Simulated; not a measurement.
# Gas equilibrium in the Si-H-Cl system over solid silicon: deposition, etching and selectivity, step by step

A worked calculation. Computed by a small Python program that keeps every step. Command: `OMP_NUM_THREADS=1 python calculate.py 3000692 3000693 out.jsonl sicl walk`. One thread of a shared host (Intel(R) Xeon(R) Processor @ 2.30GHz), about 0.4 s of CPU time with the checks. Intermediate numbers are printed to about 6 digits and carried at full precision; extremes and crossings named in words are read from the listed rows.

Ideal gas over pure silicon; species H2, HCl, SiCl4, SiHCl3, SiH2Cl2, SiCl2; Cl2 and SiH4 are negligible. Pressures in bar.

Inputs (values chosen for the exercise, modelled on the Si-H-Cl system): temperature T = 1380 K; pressure p = 0.03 bar; source per H2 in the feed y_s = 0.0099; HCl per H2 in the feed y_h = 0.013; start: log10 p(HCl)/bar = 1.5; largest number of steps = 6.

Silicon source: SiH2Cl2.

dH of formation from Si, H2, Cl2 (kJ/mol): HCl -94.27, SiCl4 -663.9, SiHCl3 -498.8, SiH2Cl2 -326.9, SiCl2 -170.9

dS of formation (J/(mol K)): HCl 5.95, SiCl4 -130, SiHCl3 -104, SiH2Cl2 -89.4, SiCl2 35.8

Constants: R = 8.314462618 J/(mol K).

## Equilibrium constants

K_i = exp[-(dH_i - T dS_i)/(R T)]. Eliminating Cl2 with HCl, a species SiH_a Cl_c has p = K_i K_HCl^(-c) p(HCl)^c p(H2)^((a - c)/2) =: Q_i p(HCl)^c p(H2)^((a - c)/2).

log10 K_i: HCl 3.8790, SiCl4 18.3385, SiHCl3 13.4475, SiH2Cl2 7.7036, SiCl2 8.3386

log10 Q_i: SiCl4 2.82274, SiHCl3 1.81065, SiH2Cl2 -0.05428, SiCl2 0.58070

## Ratios in the feed

Per H2: Cl = 2 y_s + y_h, H = 2 + 2 y_s + y_h, Si = y_s. Cl/H is conserved; Si/Cl is not.

Cl/H = 0.0161354

Si/Cl in the feed = 0.301829

## Solving for the gas

Two unknowns: for a trial p(HCl), p(H2) follows from the sum of pressures = p; the residual is r = log10[(sum c p)/(2 p(H2) + sum a p)] - log10(Cl/H), the sums running over all species with c chlorine and a hydrogen atoms, HCl included. Newton steps in log10 p(HCl) with a backward difference of 1e-6; where no p(H2) fits (a dash) the trial is lowered by 0.5 and later steps stay below it, by halving; the larger root for p(H2) is taken; stop at |r| < 1e-10.

Iteration:
```
step  log10 p(HCl)  p(H2) (bar)  residual r
1              1.5            -           -
2              1.0            -           -
3              0.5            -           -
4              0.0            -           -
5             -0.5            -           -
6             -1.0            -           -
```

partial pressures (bar): H2 0, HCl 0, SiCl4 0, SiHCl3 0, SiH2Cl2 0, SiCl2 0

converged (1 yes, 0 no) = 0

Not converged within the cap (the zero pressures are placeholders, not results): the start lies far too high, where HCl and the chlorosilanes alone exceed the total pressure, and the steps were spent walking down.

Reruns converge with start: log10 p(HCl)/bar = -2.0; or with largest number of steps = 60.
